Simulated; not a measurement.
Thermal, flicker and telegraph noise of a field-effect transistor. Changing the electrical oxide thickness t. Computed by a small Python program. Command: `OMP_NUM_THREADS=1 python calculate.py 3022392 3022393 out.jsonl noise sweep`. One thread of a shared host (Intel(R) Xeon(R) Processor @ 2.30GHz), about 0.01 s of CPU time with the checks.

Strong inversion, threshold roll-off and channel-length modulation left out; noise sources are uncorrelated and are given as one-sided spectral densities.

Inputs (values chosen for the exercise, modelled on a silicon n-channel): width W = 0.52 micrometre; length L = 76 nm; mobility mu = 140 cm^2/(V s); saturation velocity v_s = 0.8 1e7 cm/s; overdrive V_ov = 0.44 V; thermal noise factor gamma = 0.99; oxide trap density N_t = 4.4e+16 1/(eV cm^3); oxide barrier phi = 2.2 eV; oxide mass m_ox = 0.49 m_0; Hooge parameter alpha_H = 4.4e-05; frequency f = 3000 Hz; temperature T = 300 K.

Operating region: saturation. Flicker model: Hooge.

Constants: eps_0 = 8.8541878128e-12 F/m; hbar = 1.054571817e-34 J s; m_0 = 9.1093837015e-31 kg; e = 1.602176634e-19 C; k_B = 8.617333262e-05 eV/K; k_B = 1.380649e-23 J/K.

Method:
- C_ox = 3.9 eps_0/t; V_c = 2 v_s L/mu; I = W C_ox v_s V_ov^2/(V_ov + V_c); g_m = W C_ox v_s V_ov (V_ov + 2 V_c)/(V_ov + V_c)^2; g_d0 = mu C_ox (W/L) V_ov.
- Tunnelling length lambda = hbar/(2 sqrt(2 m_ox phi)); flat-band noise S_Vfb = e^2 k_B T lambda N_t/(W L C_ox^2 f). Hooge: S_I = I^2 alpha_H/(f N), N = W L C_ox V_ov/e (the source-end density).
- Thermal: S_I = 4 k_B T gamma g_d0; input-referred S_V = S_I/g_m^2; corner f_c where flicker equals thermal.
- Total input noise from 1 Hz to f_c: sqrt(S_V,thermal [f_c ln(f_c/1 Hz) + f_c - 1 Hz]).
- Active traps per decade of time constant: N_dec = N_t k_B T W L lambda ln(10); a single trap at the interface shifts the threshold by e/(W L C_ox) and the current by g_m times that; tunnelling depth for frequency f, z = lambda ln(1/(2 pi f tau_0)), tau_0 = 1e-10 s.

One run for each value; columns: (1) electrical oxide thickness t (nm); (2) S_Vfb (V^2/Hz); (3) corner frequency f_c (Hz); (4) input-referred thermal noise (nV/sqrt(Hz)); (5) threshold step of one trap (mV):
```
(1)          (2)         (3)     (4)     (5)
1.0   1.9414e-14  2.2214e+07   6.080  0.1174
1.4   3.8052e-14  2.2214e+07   7.194  0.1644
1.9   7.0086e-14  2.2214e+07   8.380  0.2231
2.7   1.4153e-13  2.2214e+07   9.990  0.3170
3.7   2.6578e-13  2.2214e+07  11.695  0.4344
5.2   5.2497e-13  2.2214e+07  13.864  0.6105
7.2   1.0064e-12  2.2214e+07  16.314  0.8453
10.0  1.9414e-12  2.2214e+07  19.226  1.1740
```

Over the rows, S_Vfb (V^2/Hz) rises from 1.94e-14 to 1.94e-12 (exponent d ln y / d ln x about 2.0 throughout); corner frequency f_c (Hz) does not change; input-referred thermal noise (nV/sqrt(Hz)) rises from 6.08 to 19.2 (exponent d ln y / d ln x about 0.50 throughout).

Caution (rows 1.00): the probed depth exceeds the electrical oxide thickness, so in a plain SiO2 film traps would exchange with the gate and the 1/f law flattens.
